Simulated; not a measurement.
# The energy-gap law

Model: non-radiative capture by multiphonon emission, one effective mode. Computed by a small Python program. Command: `OMP_NUM_THREADS=1 python calculate.py 3031193 3031194 out.jsonl capture sweep`. One thread of a shared host (Intel(R) Xeon(R) Processor @ 2.30GHz), about 0.04 s of CPU time with the checks.

The initial state (free carrier plus empty centre) lies dE above the final state; both have the same frequency and are displaced by dQ.

Inputs (values chosen for the exercise, with mass, screening and phonons like those of GaN): phonon energy hbar omega = 90.5 meV; Huang-Rhys factor S = 7.91; electron-phonon coupling W = 0.021 eV/(u^(1/2) angstrom); cell volume V = 1210 angstrom^3; degeneracy g = 1; broadening b = 59 meV; carrier mass m = 0.201 m_0; temperature T = 500 K; defect density N_t = 1e+15 cm^-3.

Centre: neutral.

Constants: hbar^2/u = 4.18015928e-03 eV angstrom^2; k_B = 8.617333262e-05 eV/K; hbar = 6.582119569e-16 eV s; k_B = 1.380649e-23 J/K; m_0 = 9.1093837015e-31 kg.

Method:
- dQ = sqrt(2 S (hbar^2/u)/hbar omega); relaxation energy lambda = S hbar omega; phonons needed P = dE/hbar omega; classical barrier E_b = (dE - lambda)^2/(4 lambda); occupation n = 1/(exp(hbar omega/k_B T) - 1).
- Huang-Rhys weight for a net emission of p phonons: L_p = exp(-S (2n + 1)) ((n + 1)/n)^(p/2) I_p(2 S sqrt(n (n + 1))), I_p the modified Bessel function.
- M_p = sum_m w_m <m_i|Q|(m + p)_f>^2 with Q counted from the final minimum and Boltzmann weights w_m for m = 0..24; <m_i|Q|k_f> = sqrt((hbar^2/u)/(2 hbar omega)) [sqrt(k) <m|k-1> + sqrt(k+1) <m|k+1>], with overlaps of oscillators displaced by d = sqrt(2 S) summed on 1500 points from -16 to 16 + d.
- The delta function is a Gaussian of standard deviation b at dE - p hbar omega.
- C_0 = V (2 pi/hbar) g W^2 sum_p M_p Gaussian_p. The sum runs over the seven p from round(P) - 3 to round(P) + 3; 1 angstrom^3 = 1e-24 cm^3.
- For a neutral centre the Sommerfeld factor is 1.
- C = s C_0; v = sqrt(3 k_B T/m); sigma = C/v; tau = 1/(C N_t).

One run for each value:
```
energy released dE (eV)  capture coefficient C (cm^3/s)  classical barrier E_b (eV)       P
0.490                                        2.9212e-09                  1.7815e-02   5.414
0.625                                        4.4067e-09                  2.8828e-03   6.906
0.760                                        5.1994e-09                  6.8058e-04   8.398
0.895                                        4.9517e-09                  1.1208e-02   9.890
1.030                                        3.8797e-09                  3.4465e-02  11.381
1.160                                        2.6002e-09                  6.8891e-02  12.818
1.300                                        1.4336e-09                  1.1917e-01  14.365
1.430                                        7.1581e-10                  1.7811e-01  15.801
1.570                                        2.9536e-10                  2.5479e-01  17.348
```

Over the rows, capture coefficient C (cm^3/s) goes from 2.92e-9 through a maximum among these rows, 5.20e-9 at 0.760, to 2.95e-10; classical barrier E_b (eV) goes from 0.0178 through a minimum among these rows, 6.81e-4 at 0.760, to 0.255; P rises from 5.41 to 17.3 (exponent d ln y / d ln x about 1.00 throughout). ln C changes by -0.57 for each added phonon at the high end; the slope is still steepening, and becomes nearly constant only for P well above S. The maximum lies somewhat above dE = S hbar omega, where the barrier vanishes, because the matrix element of Q grows with dE.

Extremes, crossings and ranges named in words are read from the listed rows.
